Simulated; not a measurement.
Liquidus of a compound AB in a simple-solution melt, liquid-phase epitaxy and vapour pressures: one step, computed by a small program.

x is the atom fraction of B in the melt. The melt is a simple solution: R T ln gamma_B = W (1 - x)^2, R T ln gamma_A = W x^2, W = a + b T. The solid AB is stoichiometric.

Question. Layer thickness. Semi-infinite melt (Hsieh): step d = 2 dT sqrt(D t/pi)/(C_S m); ramp d = (4/3) c sqrt(D/pi) t^(3/2)/(C_S m); supercooling is their sum. A melt of depth w can give at most w (undercooling)/(C_S m).

Inputs (values chosen for the exercise, modelled on GaP for the melt): saturation temperature T = 1040 K; step dT = 11 K; cooling rate c = 0.17 K/min; growth time t = 3.1 min; diffusivity in the melt D = 0.00012 cm^2/s; melt depth w = 3 mm.

Growth programme: supercooling (step, then ramp).

C_S = 2.469627e+22 1/cm^3

slope m = 1.016426e-18 K cm^3

Give: thickness d; largest thickness from this melt; sqrt(D t)/w.

Answer.

thickness d = 0.7623 micrometre

largest thickness from this melt = 1.378 micrometre

sqrt(D t)/w = 0.4980

The layer uses 55 % of what the melt could give. Caution: the diffusion length nears the melt depth, so the semi-infinite formula overstates the thickness.

Cost: the run behind this took 0.04 s on one thread of Intel Xeon at 2.3 GHz. The host was shared, so the time is rough.
